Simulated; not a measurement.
## Charge stability of a double quantum dot, constant-interaction model with a charge sensor: across the interdot transition

Capacitance matrix C = [[C1, -Cm], [-Cm, C2]], C1 = G1 + X1 + Cm + L1, C2 = G2 + X2 + Cm + L2. Gate charges n1 = (G1 V1 + X1 V2)/q, n2 = (X2 V1 + G2 V2)/q. The state (N1, N2) has U = (1/2) d^T E d with d = (N1 - n1, N2 - n2) and E = q^2 C^(-1). Leads at 0 V; no tunnel coupling, spin or level spacing. The sensor reads s1 <N1> + s2 <N2>.

The gate charges are n1 = 0.5000 + x, n2 = 0.5000 - x, a line through the middle of the (1,0)-(0,1) boundary. The detuning is U(0,1) - U(1,0); thermal means over all states within two electrons.

Parameters, values chosen for the exercise: gate 1 to dot 1 G1 = 5.6 aF; gate 2 to dot 2 G2 = 4.7 aF; gate 2 to dot 1 X1 = 0.97 aF; gate 1 to dot 2 X2 = 0.64 aF; between the dots Cm = 9.9 aF; dot 1 to leads and ground L1 = 29 aF; dot 2 to leads and ground L2 = 26 aF; sensor weight of dot 1 s1 = 0.81; sensor weight of dot 2 s2 = 0.13; temperature T = 2.3 K.

Constants: q = 1.602176634e-19 C, kB = 1.380649e-23 J/K, Vt = kB T/q. Results are converted to the units shown.

Across the interdot transition:

| x | detuning (meV) | <N1> | <N2> | sensor |
|---|---|---|---|---|
| -0.2 | -1.2064 | 0.0082487 | 0.99367 | 0.13586 |
| -0.15 | -0.9048 | 0.022100 | 0.98091 | 0.14542 |
| -0.099 | -0.5972 | 0.068248 | 0.93581 | 0.17694 |
| -0.049 | -0.2956 | 0.20936 | 0.79419 | 0.27283 |
| 0 | 0.0000 | 0.50000 | 0.50000 | 0.47000 |
| 0.049 | 0.2956 | 0.79064 | 0.20581 | 0.66717 |
| 0.099 | 0.5972 | 0.93175 | 0.064188 | 0.76306 |
| 0.15 | 0.9048 | 0.97790 | 0.019088 | 0.79458 |
| 0.2 | 1.2064 | 0.99175 | 0.0063313 | 0.80414 |

<N1> rises from 0.00825 to 0.992 while <N2> falls from 0.994 to 0.00633; their sum stays within 0.0041 of 1. The detuning moves by EC1 + EC2 - 2 ECm = 6.03 meV for each unit of x. The step is broader than a Fermi function of width kB T = 0.198 meV, since (0,0) and (1,1) lie only ECm/2 = 2.3 kB T above the two states at x = 0 and are populated too.

Computed by a small program: `OMP_NUM_THREADS=1 python calculate.py 2470130 2470131 out.jsonl`, one thread of a shared Intel Xeon 2.30GHz, about 0.01 s for the whole run.
